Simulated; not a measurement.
Virtual-crystal alloy A(1-x)B(x) in sp3s* tight binding, step by step. Values are carried at full precision from step to step, so a last printed digit may differ when a step is redone from the rounded ones.

Virtual crystal: a(x) = (1 - x) aA + x aB (Vegard); the six levels are averaged linearly; the seven couplings follow Harrison's rule, V(x) a(x)^2 = (1 - x) V_A aA^2 + x V_B aB^2. No spin-orbit coupling and no disorder. Gaps are measured from the top of the valence band at Gamma; the Delta value is the minimum on (kx,0,0) for kx from 0.5 to 1.

Values chosen for the exercise (A near a published set for GaP, B for InP; such sets place X and L only to about 0.5 eV; shifted at random, so the results belong to these values and not to a real crystal):
```
symbol  value                                                                                          unit      meaning
aA      5.454                                                                                          angstrom  lattice constant of A
aB      5.875                                                                                          angstrom  of B
pA      (-8.096, 1.128, -2.191, 4.104, 8.5, 7.164, -7.47, 2.15, 5.141, 4.261, 6.309, 4.64, 5.113)      eV        order Esa, Epa, Esc, Epc, Exa, Exc, Vss, Vxx, Vxy, Vsapc, Vscpa, Vxapc, Vpaxc
pB      (-8.555, 0.872, -1.488, 4.059, 8.233, 7.065, -5.342, 1.881, 4.242, 2.23, 5.577, 3.467, 4.468)  eV        the same for B
x       0.18                                                                                                     fraction of B
```

## Parameters of the alloy

Form a(x) and the thirteen parameters.

a(x) = 5.5298 angstrom

parameters (eV): Esa -8.1786, Epa 1.0819, Esc -2.0645, Epc 4.0959, Exa 8.4519, Exc 7.1462, Vss -7.0440, Vxx 2.0972, Vxy 4.9627, Vsapc 3.8520, Vscpa 6.1657, Vxapc 4.4056, Vpaxc 4.9863

Against a plain linear average the 1/a^2 rule changes Vss by +42.9 meV and Vxy by -16.4 meV.

## Levels at Gamma

The parameters stand in the order Esa, Epa, Esc, Epc, Exa, Exc, Vss, Vxx, Vxy, Vsapc, Vscpa, Vxapc, Vpaxc. At k = 0 the s levels are the roots of [[Esa, Vss], [Vss, Esc]] and the p levels those of [[Epa, Vxx], [Vxx, Epc]]; the direct gap runs from the lower p root to the lower of the two upper roots.

s roots (eV): -12.8004  2.5573

p roots (eV): 0.0064  5.1714

direct gap = 2.5508 eV

The lowest empty level at Gamma is s-like.

## The Hamiltonian at X

sp3s* tight binding, nearest neighbours only: anion (a) at 0, cation (c) at a/4 (1,1,1), orbitals s, px, py, pz, s* on each; k in units of 2 pi/a. With phases e_j = exp(i (pi/2) k.n_j) for n = (1,1,1), (1,-1,-1), (-1,1,-1), (-1,-1,1): g0 = (e1+e2+e3+e4)/4, g1 = (e1+e2-e3-e4)/4, g2 = (e1-e2+e3-e4)/4, g3 = (e1-e2-e3+e4)/4. The diagonal holds the levels Esa, Epa, Exa (s*) and Esc, Epc, Exc. Anion-cation block: <sa|sc> = Vss g0; <sa|xc> = Vsapc g1; <xa|sc> = -Vscpa g1; <xa|xc> = Vxx g0; <xa|yc> = <ya|xc> = Vxy g3, <xa|zc> = <za|xc> = Vxy g2, <ya|zc> = <za|yc> = Vxy g1; <s*a|xc> = Vxapc g1; <xa|s*c> = -Vpaxc g1; y and z take g2 and g3 in place of g1; s-s* and s*-s* vanish.

k = (1,0,0); parameters in the order Esa, Epa, Esc, Epc, Exa, Exc, Vss, Vxx, Vxy, Vsapc, Vscpa, Vxapc, Vpaxc.

g0, g1, g2, g3: 0.0000  1.0000i  0.0000  0.0000

H (eV), lower triangle (Hermitian):
```
,sa,xa,ya,za,s*a,sc,xc,yc,zc,s*c
sa,-8.1786
xa,0,1.0819
ya,0,0,1.0819
za,0,0,0,1.0819
s*a,0,0,0,0,8.4519
sc,0,6.1657i,0,0,0,-2.0645
xc,-3.8520i,0,0,0,-4.4056i,0,4.0959
yc,0,0,0,-4.9627i,0,0,0,4.0959
zc,0,0,-4.9627i,0,0,0,0,0,4.0959
s*c,0,4.9863i,0,0,0,0,0,0,0,7.1462
```

## Levels at X

Diagonalise H; four bands are filled. The top of the valence band is the lower p root at Gamma.

levels (eV): -9.3768  -7.5458  -2.5976  -2.5976  2.3345  2.8959  7.7754  7.7754  10.8135  11.4115

gap from the valence top to X = 2.3280 eV

## The three valleys

The same at Gamma, along Delta and at L.

gaps (eV): Gamma 2.5508, Delta 2.3280, L 2.2484

position of the Delta minimum = 1.000 2 pi/a

In this model the alloy is indirect, with its lowest valley at L and the next 80 meV above. So small a spacing lies within the error of the model, so its order says little about the real alloy. The bowing from disorder and bond relaxation, left out here, lowers real gaps, by tenths of an eV in badly matched pairs.

## Checks

- Direct gap from the blocks against the full matrix: both 2.55084.

Run: a small program, `OMP_NUM_THREADS=1 python calculate.py 1481497 1481498 out.jsonl`; Intel(R) Xeon(R) Processor @ 2.30GHz, one thread, shared host; about 0.08 s of CPU time with all checks.
